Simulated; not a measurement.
Changing the boundary conductance G under the metal: time-domain thermoreflectance: layered heat flow under a modulated pulse train, and what the signal ratio measures. Computed by a small Python program. Command: `OMP_NUM_THREADS=1 python calculate.py 3111978 3111979 out.jsonl tdtr sweep`. One thread of a shared host (Intel(R) Xeon(R) Processor @ 2.30GHz), about 0.2 s of CPU time with the checks.

Pulses repeat at 80 MHz; heat is laid down at the surface, all layers are isotropic, and the film is in perfect contact with the substrate.

Inputs (values chosen for the exercise, modelled on aluminium on 4H-SiC): metal thickness d = 92 nm; metal conductivity = 160 W/(m K); metal heat capacity = 2.42 MJ/(m^3 K); film thickness = 93 nm; film conductivity = 5.5 W/(m K); film heat capacity = 2.1 MJ/(m^3 K); substrate conductivity kappa = 311 W/(m K); substrate heat capacity C = 2.21 MJ/(m^3 K); modulation frequency f = 2 MHz; spot radius w (1/e^2, pump and probe) = 13 micrometre; delay t = 1900 ps.

Stack: metal, film, substrate.

Method:
- Penetration depth sqrt(kappa/(pi f C)); effusivity sqrt(kappa C); cooling time of the metal d C_m/G; Kapitza length kappa/G.
- For radial wave number k and angular frequency W each layer has u = sqrt(4 pi^2 k^2 + i W C/kappa) and gamma = kappa u. Surface impedance from below: Z = 1/gamma for the substrate; a layer of thickness L maps Z to (Z + tanh(u L)/gamma)/(1 + gamma Z tanh(u L)); a boundary adds 1/G.
- Response per absorbed watt H(W) = 2 pi int_0^(2/w) Z(k, W) exp(-pi^2 k^2 w^2) k dk by 20 Gauss-Legendre points.
- Signal: X + iY = sum_(m = -M..M) H(2 pi (f + m f_r)) exp(i 2 pi m f_r t) exp(-pi (m/M)^2 x 4), f_r = 80 MHz, M = 4000, with H(-W) the complex conjugate of H(W); V_in = X, V_out = Y, ratio = -V_in/V_out.

One run for each value:
```
boundary conductance G under the metal (MW/(m^2 K))  ratio -V_in/V_out  V_in (K/mW)  cooling time of the metal (ps)
10                                                               3.051       0.2339                           22264
19                                                               4.260       0.1688                           11718
37                                                               5.009       0.1272                            6017
72                                                               5.114       0.1027                            3092
140                                                              4.925       0.0883                            1590
270                                                              4.726       0.0803                             825
520                                                              4.593       0.0760                             428
1000                                                             4.517       0.0737                             223
```

What does the table show?

Over the rows, ratio -V_in/V_out goes from 3.05 through a maximum among these rows, 5.11 at 72.0, to 4.52; V_in (K/mW) falls from 0.234 to 0.0737 (exponent d ln y / d ln x -0.51 between the first rows and -0.046 between the last); cooling time of the metal (ps) falls from 22300 to 223 (exponent d ln y / d ln x about -1.0 throughout).

Extremes, crossings and ranges named in words are read from the listed rows.
